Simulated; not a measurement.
# Changing the temperature T

Model: band-to-band tunnelling and avalanche in a reverse-biased abrupt junction. Computed by a small Python program. Command: `OMP_NUM_THREADS=1 python calculate.py 3031522 3031523 out.jsonl zener sweep`. One thread of a shared host (Intel(R) Xeon(R) Processor @ 2.30GHz), about 0.03 s of CPU time with the checks.

Direct Kane tunnelling in the local field (for indirect gaps the mass is an effective fit) and one ionisation coefficient for both carriers. N is the doping of the light side, or N_A N_D/(N_A + N_D) for the symmetric junction; the built-in voltage is taken as E_g/e.

Inputs (values chosen for the exercise, modelled on GaAs):
```
quantity,value,unit
"band gap at 300 K, E_g",1.39,eV
"gap narrowing with temperature, -dE_g/dT",0.44,meV/K
reduced tunnelling mass m_r,0.053,m_0
permittivity eps,12.9,-
ionisation prefactor a,3.1e+06,1/cm
"ionisation field at 300 K, b",2.1e+06,V/cm
relative rise of b with temperature,4.5,1e-4/K
effective doping N,8.9e+17,1/cm^3
reverse bias V_R,5.6,V
"current density that defines tunnel breakdown, J_0",1,A/cm^2
```

Junction: symmetric.

Constants: eps_0 = 8.8541878128e-12 F/m; e = 1.602176634e-19 C; m_0 = 9.1093837015e-31 kg; hbar = 1.054571817e-34 J s.

Method:
- E_g(T) = E_g - (T - 300 K)(-dE_g/dT); b(T) = b [1 + (rise)(T - 300 K)]; w = sqrt(2 eps eps_0 (V_R + E_g/e)/(e N)); F_m = 2 (V_R + E_g/e)/w; the field falls linearly from F_m to 0 on both sides.
- Kane: G(F) = A F^2 exp(-B/F), A = e^2 sqrt(m_r)/(18 pi hbar^2 sqrt(E_g)), B = pi sqrt(m_r) E_g^(3/2)/(2 e hbar), SI units; J = e int G dx x V_R/(V_R + E_g/e), the last factor making J vanish at zero bias; int G dx = (w/F_m) int_0^F_m G dF by 64 Gauss-Legendre points.
- Avalanche: I = (w/F_m) int_0^F_m a exp(-b/F) dF by 64 Gauss-Legendre points, M = 1/(1 - I), breakdown at I = 1.
- V_Z solves J = J_0 and V_A solves I = 1; the lower one is the breakdown voltage; temperature coefficients by a central difference of +/- 10 K.

One run for each value:
```
temperature T (K),tunnel current density (A/cm^2),tunnel breakdown V_Z (V),avalanche breakdown V_A (V)
150,0.6158,5.9259,2.5851
200,0.9082,5.6640,2.7480
250,1.3375,5.4090,2.9126
300,1.9665,5.1610,3.0789
350,2.8868,4.9199,3.2469
400,4.2308,4.6856,3.4165
450,6.1903,4.4580,3.5877
```

Over the rows, tunnel current density (A/cm^2) rises from 0.616 to 6.19 (exponent d ln y / d ln x 1.4 between the first rows and 3.2 between the last); tunnel breakdown V_Z (V) falls from 5.93 to 4.46 (exponent d ln y / d ln x -0.16 between the first rows and -0.42 between the last); avalanche breakdown V_A (V) rises from 2.59 to 3.59 (exponent d ln y / d ln x 0.21 between the first rows and 0.42 between the last). J changes by a factor 10.1 over 300 K, only through E_g; a current activated by half the gap at 300 K would change by about 1e16.

Caution (all rows): the bias lies beyond avalanche breakdown (I > 1), so the junction cannot hold it. Caution (all rows): V_A is below about 5 E_g/e, where the local law understates it, since it ignores the distance a carrier needs to reach the ionisation energy.
